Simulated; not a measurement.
# Thermodynamics of metal silicides: hull, first phase, silicon consumed, nucleation and stability against SiO2, step by step

A worked calculation. Computed by a small Python program that keeps every step. Command: `OMP_NUM_THREADS=1 python calculate.py 3011956 3011957 out.jsonl silphase walk`. One thread of a shared host (Intel(R) Xeon(R) Processor @ 2.30GHz), about 0.01 s of CPU time with the checks. Intermediate numbers are printed to about 5 digits and carried at full precision; extremes and crossings named in words are read from the listed rows.

Entropies of formation of the solids are neglected, so heats stand for free energies. Si fractions: M2Si 0.3333, MSi 0.5000, MSi2 0.6667.

Inputs (values chosen for the exercise, of the order of those of nickel silicides for heats and volumes only):
```
quantity                                      value          unit
heat of formation of M2Si                     -46.7  kJ/mol atoms
heat of formation of MSi                        -42  kJ/mol atoms
heat of formation of MSi2                       -31  kJ/mol atoms
molar volume of M                              6.59      cm^3/mol
molar volume of Si                            12.06      cm^3/mol
Si fraction x_e at the lowest liquidus         0.52             -
metal thickness t                                24            nm
silicon available t_Si                           45            nm
change of interface energy gamma               0.13         J/m^2
temperature T                                   925             K
dG of SiO2 at 900 K per mole of O2             -750        kJ/mol
dG of the oxide of M at 900 K per mole of O2   -318        kJ/mol
```

Phases: M2Si, MSi, MSi2.

volumes of the three phases per mole of M (cm^3/mol): 9.68  14.9  23.4

resistivities of the three phases (microohm cm): 50  18  15

Constants: e = 1.602176634e-19 C; k_B = 8.617333262e-05 eV/K.

## Which phases are stable

A phase is stable if it lies below every straight line between a phase on its left and one on its right (M and Si at zero). Distance = its heat less the lowest such line, negative for a stable phase.

distance to the lowest tie line (kJ/mol atoms): M2Si -18.70, MSi -3.15, MSi2 -3.00

All three are stable.

## First phase

Effective heat of formation: at the interface the mixture has the Si fraction x_e; the limiting element scales the heat, H_eff = H x_e/x if x_e < x, H (1 - x_e)/(1 - x) otherwise. The rule names the most negative as the first phase; its restriction to congruently melting phases is left out here.

H_eff (kJ/mol atoms): M2Si -33.624, MSi -40.320, MSi2 -24.180

most negative H_eff = -40.32 kJ/mol atoms

The rule picks MSi, ahead of M2Si by 6.7 kJ/mol; it is not the phase with the most negative heat itself. The rule is empirical and ignores nucleation barriers.

## Thickness, silicon consumed, volume change, sheet resistance

Per phase M_a Si_b, for ample silicon (not limited to t_Si): silicide thickness = t V/V_M; silicon consumed = t (b/a) V_Si/V_M; net volume change = V/(V_M + (b/a) V_Si) - 1; the top surface lies (silicide thickness - silicon consumed) above the old interface; sheet resistance = resistivity/thickness.

Films:
```
phase  thickness (nm)  Si consumed (nm)  volume change (%)  top above old interface (nm)  sheet resistance (ohm)
M2Si           35.253            21.961            -23.296                        13.293                  14.183
MSi            54.264            43.921            -20.107                        10.343                   3.317
MSi2           85.220            87.842            -23.803                        -2.622                   1.760
```

silicon consumed by MSi = 43.921 nm

sheet resistance of MSi = 3.3171 ohm

For a given sheet resistance the silicon consumed goes as resistivity x (b/a)/V: M2Si 2.58, MSi 1.21, MSi2 1.28. It is least for MSi, which matters on shallow junctions and thin silicon. All three reactions shrink the total volume.

## End state on a thin silicon layer

Overall Si fraction x0 = (t_Si/V_Si)/(t_Si/V_Si + t/V_M). In equilibrium the two stable phases that bracket x0 share the atoms by the lever rule.

overall Si fraction x0 = 0.50607

End state: MSi + MSi2

share of atoms in the Si-richer phase = 0.036400

## Nucleation of MSi2 from MSi and Si

Where free silicon remains, MSi + Si -> MSi2 gains dH = 3 H(MSi2) - 2 H(MSi) per mole of M; per volume dG = |dH|/V(MSi2); r* = 2 gamma/dG, W* = 16 pi gamma^3/(3 dG^2). For comparison the same with MSi forming from the elements, 2 |H(MSi)|/V(MSi).

dH of the reaction = -9 kJ/mol M

driving force = 0.38462 kJ/cm^3

critical radius = 0.676 nm

barrier W* = 1.5532 eV

W*/(k_B T) = 19.485

barrier for MSi from the elements = 0.0072291 eV

The barrier is 210 times that of MSi from the elements, since little energy is left to gain: nucleation may then delay this step to a higher temperature.

## Metal on SiO2

Per mole of O2: M + SiO2 -> oxide of M + (1/b) M_a Si_b has dG = G(oxide of M) - G(SiO2) + ((a + b)/b) H for each silicide; without silicide the last term is absent.

dG without silicide = 432 kJ/mol O2

dG with silicide (kJ/mol O2): M2Si 291.9, MSi 348.0, MSi2 385.5

lowest dG = 291.9 kJ/mol O2

The metal is stable on SiO2 (a tie line joins them), which helps in self-aligned silicide steps; adhesion to the oxide is then often poor.

## First phase against the interface composition

The formulas are those given above.

H_eff (kJ/mol atoms):
```
x_e       M2Si     MSi    MSi2  first phase
0.10  -14.0100   -8.40   -4.65         M2Si
0.20  -28.0200  -16.80   -9.30         M2Si
0.30  -42.0300  -25.20  -13.95         M2Si
0.36  -44.8320  -30.24  -16.74         M2Si
0.42  -40.6290  -35.28  -19.53         M2Si
0.48  -36.4260  -40.32  -22.32          MSi
0.54  -32.2230  -38.64  -25.11          MSi
0.60  -28.0200  -33.60  -27.90          MSi
0.66  -23.8170  -28.56  -30.69         MSi2
0.75  -17.5125  -21.00  -23.25         MSi2
```

Each phase is a triangle with its apex at its own composition. In order of x_e the first phase is M2Si, then MSi, then MSi2. On either side of all three the ranking is that of H/x (Si-poor) or H/(1 - x) (Si-rich).

Checks made by the program: conservation of silicon atoms (relative difference below 1e-10).
